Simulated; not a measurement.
# Worked calculation: p-channel MOS with a buried SiGe layer: buried and surface channels

Computed by a small program: `OMP_NUM_THREADS=1 python calculate.py 2042021 2042022 out.jsonl`, one thread of a shared Intel Xeon 2.30GHz, about 0.02 s for the whole run. Printed values are rounded.

Gate, insulator, undoped silicon cap (tc), undoped SiGe layer (tw), n-type body with full ionisation. One permittivity for all semiconductor layers. u is the upward band bending at the top of the SiGe layer, where the buried holes p2 sit as a sheet; the surface holes p1 sit at the insulator. Each sheet is one two-dimensional band: p = D Vt ln(1 + exp(eta)), D = m m0 q/(pi hbar^2). E0 = Eg - Vt ln(Nc/Nd) is the height of the Fermi level above the valence edge in the neutral body. Cox = eps0 eox/tox.

Inputs (values chosen for the exercise); band and dielectric values close to those of silicon: temperature T = 200 K; band gap Eg = 1.13 eV; relative permittivity eps_r = 11.5; conduction-band density of states at T Nc = 1.51e19 cm^-3; relative permittivity of the gate insulator (close to silicon dioxide) eox = 3.9; insulator thickness tox = 2 nm; donor density of the body below the channel Nd = 7.6e17 cm^-3; flat-band voltage Vfb = 0.48 V; germanium fraction of the buried layer x = 0.54; valence-band offset per unit of x kv = 0.81 eV; silicon cap thickness tc = 1.9 nm; thickness of the SiGe layer tw = 9.8 nm; density-of-states mass of holes at the surface m1 = 0.57 m0; density-of-states mass of holes in the SiGe m2 = 0.25 m0; hole mobility at the surface u1 = 110 cm^2/(V s); hole mobility in the SiGe u2 = 230 cm^2/(V s); quantisation energy, taken equal in both channels Eq = 0.07 eV; gate voltage Vg = -0.99 V.

Constants: q = 1.602176634e-19 C, kB = 1.380649e-23 J/K, hbar = 1.054571817e-34 J s, m0 = 9.1093837015e-31 kg, Vt = kB T/q, eps0 = 8.8541878128e-14 F/cm where lengths are in cm. Results are converted to the units shown.

Range of the model: Fixed quantisation energies and sheet charges are rough: real levels rise with the field, and thin caps let the two channels merge.

## Starting value

u = 0.81 V.

u at the start = 0.81 V

## Iteration 1: new u

Depletion below the SiGe: u - Vt = q Nd W^2/(2 eps0 eps_r) + q Nd W tw/(eps0 eps_r); N_dep = Nd W; eta2 = (u + kv x - Eq - E0)/Vt; us = u + q (N_dep + p2) tc/(eps0 eps_r); eta1 = (us - Eq - E0)/Vt; Vg = Vfb - us - q (N_dep + p1 + p2)/Cox. Newton step u(new) = u - (Vg(u) - Vg)/s, s = dVg/du by central differences over 1e-6 V.

W = 27.9081 nm
N_dep = 2.12101e12 cm^-2
p2 = 1.03359e13 cm^-2
us = 1.18242 V
p1 = 8.61605e12 cm^-2
Vg(u) = -2.65790 V
s = -94.6837
u after iteration 1 = 0.792385 V

## Iteration 2: new u

As before.

W = 27.5154 nm
N_dep = 2.09117e12 cm^-2
p2 = 8.50654e12 cm^-2
us = 1.10922 V
p1 = 4.00267e11 cm^-2
Vg(u) = -1.64978 V
s = -22.4205
u after iteration 2 = 0.762957 V

## Course of the iteration

Stop when the step is below 1e-10 V, or after 40 iterations.

Course of the iteration:
```
iteration  u before the step (V)   step (V)
1                           0.81    -0.0176
2                       0.792385    -0.0294
3                       0.762957    -0.0163
4                       0.746679   -4.78e-4
5                       0.746201   -6.79e-7
6                       0.746201  -1.39e-12
```

Converged in 6 iterations.

## Hole sheets and mean mobility

converged u = 0.746201 V

Depletion below the SiGe: u - Vt = q Nd W^2/(2 eps0 eps_r) + q Nd W tw/(eps0 eps_r); N_dep = Nd W; eta2 = (u + kv x - Eq - E0)/Vt; us = u + q (N_dep + p2) tc/(eps0 eps_r); eta1 = (us - Eq - E0)/Vt; Vg = Vfb - us - q (N_dep + p1 + p2)/Cox. Share p2/(p1 + p2); mean mobility (u1 p1 + u2 p2)/(p1 + p2); field in the cap q (N_dep + p2)/(eps0 eps_r).

p2 = 3.88793e12 cm^-2
p1 = 8.32481e6 cm^-2
share in the SiGe = 99.9998 %
mean mobility = 230.000 cm^2/(V s)
field in the cap = 0.928252 MV/cm
drop across the cap = 0.176368 V

The drop across the cap is 0.403 of the offset kv x = 0.437 eV, so the surface is the shallower well for holes.
